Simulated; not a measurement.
Inside a calculation. Model: interstitial-substitutional diffusion of a fast metal impurity in a wafer (kick-out and dissociative mechanisms). Computed by a small Python program that keeps every step. Command: `OMP_NUM_THREADS=1 python calculate.py 3021441 3021442 out.jsonl kickout walk`. One thread of a shared host (Intel(R) Xeon(R) Processor @ 2.30GHz), about 0.3 s of CPU time with the checks. Intermediate numbers are printed to about 7 digits and carried at full precision; extremes and crossings named in words are read from the listed rows.

The metal moves as an interstitial A_i and dissolves on lattice sites either by kicking out a self-interstitial (A_i = A_s + I) or by filling a vacancy (A_i + V = A_s). With A_i at its solubility, local equilibrium and c = C_s/C_s*, self-interstitials and vacancies obey C_I/C_I* = 1/c and C_V/C_V* = c.

Inputs (values chosen for the exercise, loosely like those of gold in silicon): prefactor of D_i C_i* = 1.4e+21 1/(cm s); energy of D_i C_i* = 3 eV; prefactor of D_I C_I* = 1.4e+26 1/(cm s); energy of D_I C_I* = 4.99 eV; prefactor of D_V C_V* = 3.7e+22 1/(cm s); energy of D_V C_V* = 4.1 eV; prefactor of the solubility C_s* = 9.6e+22 1/cm^3; energy of C_s* = 1.74 eV; temperature T = 1050 C; wafer thickness d = 525 um; time t = 68 s.

Constants: k_B = 8.617333262e-05 eV/K.

## Effective diffusivities

Each transport product and the solubility is prefactor x exp(-energy/(k_B T)). D_A = D_i C_i*/C_s*, D_K = D_I C_I*/C_s*, D_F = D_V C_V*/C_s*. Temperatures in kelvin are T(C) + 273.15.

solubility C_s* = 2.263304e+16 1/cm^3

D_A = 2.315326e-07 cm^2/s

D_K = 6.093304e-10 cm^2/s

D_F = 3.952475e-10 cm^2/s

D_A is 230 times D_K + D_F: in a crystal free of sinks, and as long as D_K/c stays well below D_A, the removal of self-interstitials or the supply of vacancies limits its uptake.

## Diffusivity against concentration

In defect-free silicon dc/dt = d/dx [(D_K/c^2 + D_F) dc/dx], c = 1 at both faces. D_K = D_I C_I*/C_s* and D_F = D_V C_V*/C_s*. The two terms are equal at c* = sqrt(D_K/D_F). Take c = 1, 0.5, 0.2, 0.1, 0.03 and 0.01.

c* = 1.241629

Effective diffusivity (cm^2/s):
```
c     kick-out term         total
1.00   6.093304e-10  1.004578e-09
0.50   2.437322e-09  2.832569e-09
0.20   1.523326e-08  1.562851e-08
0.10   6.093304e-08  6.132829e-08
0.03   6.770338e-07  6.774290e-07
0.01   6.093304e-06  6.093699e-06
```

c* exceeds 1, so kick-out leads at every c reached in in-diffusion. As c falls towards D_K/D_A = 0.0026 the supply of A_i no longer keeps up, and the kick-out term levels off as D_K/(c + D_K/D_A)^2.

## Closed forms

Pure kick-out: the centre rises as c_m = (2/d) sqrt(pi D_K t) while c_m is small. Pure dissociative or sink-rich cases give erfc profiles with depth 2 sqrt(D_F t) or 2 sqrt(D_A t). The short time that the interstitial metal needs to fill the wafer is neglected.

centre value c_m, closed form = 0.01374442

depth 2 sqrt(D_F t) = 3.278831 um

depth 2 sqrt(D_A t) = 79.35797 um

Caution: D_K/(D_A c) at the centre exceeds 0.05: the metal interstitials fall below their solubility there, and the model gives c too high by about D_K/D_A.

## Profile at time t

Numerical solution on half the wafer: 70 cells graded towards the face (edges at (d/2)(j/70)^2.5), flux = -gradient of the potential u = -D_K/c + D_F c, start c = 1e-4, stiff integration with tolerance 1e-6; results hold three digits (further zeros are padding). Metal per area = 2 C_s* x integral of c over the half wafer.

Profile:
```
depth (um)       c  erfc with D_F alone
0.53         0.747                0.819
1.3          0.524                0.575
2.6           0.34                0.262
7.9          0.141             6.56e-04
26          0.0534               < 1e-7
52          0.0314               < 1e-7
100         0.0202               < 1e-7
180         0.0149               < 1e-7
250         0.0138               < 1e-7
```

centre value c, numerical = 0.0137

metal dissolved per area = 3.99e+13 1/cm^2

c drops to 0.141 within 3 % of the half thickness and is 0.0137 at the centre: a U-shaped profile, since D_K/c^2 is small at the faces and large inside. The closed form gives 0.0137 at the centre.

Checks made by the program: numerical centre value without vacancies against the square-root law, at c_m = 0.03 (relative difference 3e-03).
